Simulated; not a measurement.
Sublimation growth of silicon carbide: vapour species, transport through an inert gas, growth rate and heat balance: one step, computed by a small program. Command: `OMP_NUM_THREADS=1 python calculate.py 3120494 3120495 out.jsonl pvt walk`. One thread of a shared host (Intel(R) Xeon(R) Processor @ 2.30GHz), about 0.01 s of CPU time with the checks.

One-dimensional transport from source to seed; both surfaces are in equilibrium with SiC and carbon. Silicon is in excess in the vapour, so the carbon flux sets the growth. Molar volume of SiC 12.47 cm^3/mol; masses 28.09, 68.18 and 52.11 g/mol for Si, Si2C and SiC2.

Task: Transport and growth rate. log10(p_i/Pa) = A_i - B_i/T. D = D0 (T_m/273)^n (1e5/p) at the mean temperature T_m. Flux of species i: J_i = (p_source - p_seed)/(R_d + R_i), R_d = k_B T_m L/D, R_i = 2 sqrt(2 pi m_i k_B T_m)/alpha for the two surfaces. Growth rate = (J_Si2C + 2 J_SiC2) V_m/N_A. Excess silicon = (J_Si + 2 J_Si2C + J_SiC2)/(J_Si2C + 2 J_SiC2) - 1.

Inputs (values chosen for the exercise, of the order of those over SiC in contact with graphite):

| quantity | value | unit |
|---|---|---|
| A(Si) | 12.8 | - |
| B(Si) | 27450 | K |
| A(Si2C) | 14.92 | - |
| B(Si2C) | 34180 | K |
| A(SiC2) | 15.11 | - |
| B(SiC2) | 34010 | K |
| seed temperature T | 2380 | K |
| source less seed temperature | 150 | K |
| gap L | 0.58 | cm |
| inert gas pressure p | 7200 | Pa |
| diffusivity at 273 K and 1e5 Pa | 0.095 | cm^2/s |
| temperature exponent of D | 1.68 | - |
| sticking coefficient alpha | 0.09 | - |
| boule length | 2.9 | cm |

Constants: k_B = 1.380649e-23 J/K; u = 1.6605390666e-27 kg; N_A = 6.02214076e+23 1/mol.

Give: D; R_d/R_i for SiC2; fluxes; growth rate; excess silicon per SiC grown; time for the boule at this rate.

Result:

D = 52.84 cm^2/s

R_d/R_i for SiC2 = 12.33

fluxes (1/(cm^2 s)): Si 1.793e+17, Si2C 5.433e+16, SiC2 9.913e+16

growth rate = 0.1883 mm/h

excess silicon per SiC grown = 0.5326

time for the boule at this rate = 154.0 h

Diffusion through the gas limits the rate. These fluxes carry 0.53 silicon atoms per SiC beyond what growth needs; they must escape or react with the walls, and the source is left rich in carbon.
